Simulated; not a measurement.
# Changing the temperature T

Model: mobility limited by charged threading dislocations. Computed by a small Python program. Command: `OMP_NUM_THREADS=1 python calculate.py 3027964 3027965 out.jsonl disl sweep`. One thread of a shared host (Intel(R) Xeon(R) Processor @ 2.30GHz), about 0.01 s of CPU time with the checks.

Parallel lines trap electrons, one site every c, and the current flows across them. Donors are taken as fully ionised and statistics as non-degenerate; SI units, mass times m_0.

Inputs (values chosen for the exercise, modelled on GaAs on silicon):
```
quantity,value,unit
effective mass m,0.067,m_0
permittivity eps,12.9,-
site spacing c along the line,4,angstrom
largest filling f_0,0.42,-
acceptor level E_t below the band edge,0.32,eV
dislocation density N_dis,2.4e+09,1/cm^2
donor density N,4.2e+16,1/cm^3
lattice mobility at 300 K,8900,cm^2/(V s)
```

Band: parabolic. Filling of the line: given.

Constants: eps_0 = 8.8541878128e-12 F/m; k_B = 1.380649e-23 J/K; e = 1.602176634e-19 C; hbar = 1.054571817e-34 J s; m_0 = 9.1093837015e-31 kg.

Method:
- The filling is f = f_0; Read radius R = sqrt(f/(pi c N)). Free electrons n = N - f N_dis/c; screening length lambda = sqrt(eps eps_0 k_B T/(e^2 n)).
- tau(k) = hbar^3 (eps eps_0)^2 c^2 (1 + 4 lambda^2 k^2)^(3/2)/(N_dis m e^4 f^2 lambda^4), k the wave number across the lines; mu_dis = (e/m) int x tau exp(-x) dx with x = hbar^2 k^2/(2 m k_B T), 160 Gauss-Legendre points in sqrt(x) from 0 to sqrt(32). Closed form for lambda k >> 1: mu = 30 sqrt(2 pi) (eps eps_0)^2 c^2 (k_B T)^(3/2)/(N_dis e^3 f^2 lambda sqrt(m)).
- Other processes: Brooks-Herring mobility of a classical gas, mu_I = 128 sqrt(2 pi) (eps eps_0)^2 (k_B T)^(3/2)/(N e^3 sqrt(m) [ln(1 + b) - b/(1 + b)]), b = 24 m k_B T lambda^2/hbar^2; lattice mobility times (T/300 K)^(-2); Matthiessen's rule.

One run for each value:
```
temperature T (K),total mobility (cm^2/(V s)),dislocation mobility (cm^2/(V s)),lattice mobility (cm^2/(V s)),impurity mobility (cm^2/(V s))
80,763.3,816.7,1.2516e+05,1.2873e+04
110,1018.3,1101.1,6.6198e+04,1.7013e+04
140,1264.6,1389.5,4.0867e+04,2.1454e+04
190,1632.0,1874.0,2.2188e+04,2.9357e+04
250,1960.1,2458.0,1.2816e+04,3.9508e+04
340,2164.7,3336.3,6.9291e+03,5.5862e+04
450,2030.8,4411.2,3.9556e+03,7.7391e+04
600,1590.5,5878.2,2.2250e+03,1.0905e+05
```

Over the rows, total mobility (cm^2/(V s)) goes from 763 through a maximum among these rows, 2160 at 340, to 1590; dislocation mobility (cm^2/(V s)) rises from 817 to 5880 (exponent d ln y / d ln x 0.94 between the first rows and 1.00 between the last); lattice mobility (cm^2/(V s)) falls from 125000 to 2220 (exponent d ln y / d ln x about -2.0 throughout). The exponent of dislocation mobility stays between 0.94 and 1.00, near 1: T^(3/2) over lambda, which grows as T^(1/2).

Caution (all rows): the potential of a line filled this far exceeds the acceptor depth E_t = 0.32 eV, so its own charge would keep f lower. Caution (all rows): the cylinders begin to overlap, so barriers and percolation replace independent scattering. Caution (rows 80.0, 110, 140, 190): the Read radius sqrt(f/(pi c N)) exceeds three screening lengths: the line potential is not weak, and the Born approximation overstates the scattering, possibly several times.

Extremes, crossings and ranges named in words are read from the listed rows.
